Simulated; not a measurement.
Diffusion-limited precipitation (Ham) of oxygen in silicon, with curvature and internal gettering: one step, computed by a small program.

N equal spheres grow from a supersaturated solution; each draws the steady flux of an isolated sphere, and the matrix concentration C falls as they grow.

Problem. Solubility, diffusivity and critical radius. C* and D are prefactor x exp(-energy/(k_B T)); S = C0/C*; capillary length l = 2 gamma/(C_p k_B T); critical radius r_c = l/ln S (strain ignored). Temperatures in kelvin are T(C) + 273.15.

Inputs (values chosen for the exercise, modelled on interstitial oxygen and iron in Czochralski silicon): oxygen concentration C0 = 1.1e+18 1/cm^3; solubility prefactor = 9.8e+22 1/cm^3; solubility energy = 1.53 eV; diffusion prefactor = 0.12 cm^2/s; diffusion energy = 2.54 eV; oxygen density in the precipitate C_p = 4.6e+22 1/cm^3; interface energy gamma = 0.31 J/m^2; temperature T = 800 C.

Constants: k_B = 8.617333262e-05 eV/K; k_B = 1.380649e-23 J/K.

Give: solubility C*; diffusivity D; supersaturation S; capillary length l; critical radius r_c.

Solution.

solubility C* = 6.397e+15 1/cm^3

diffusivity D = 1.415e-13 cm^2/s

supersaturation S = 172.0

capillary length l = 0.9097 nm

critical radius r_c = 0.1767 nm

Caution: a critical radius of a few angstrom is a cluster of a few atoms, where a continuum interface energy is only a guide.

The run behind this needed 0.03 s of wall time on one thread of Intel Xeon at 2.3 GHz. The host was shared with other jobs.
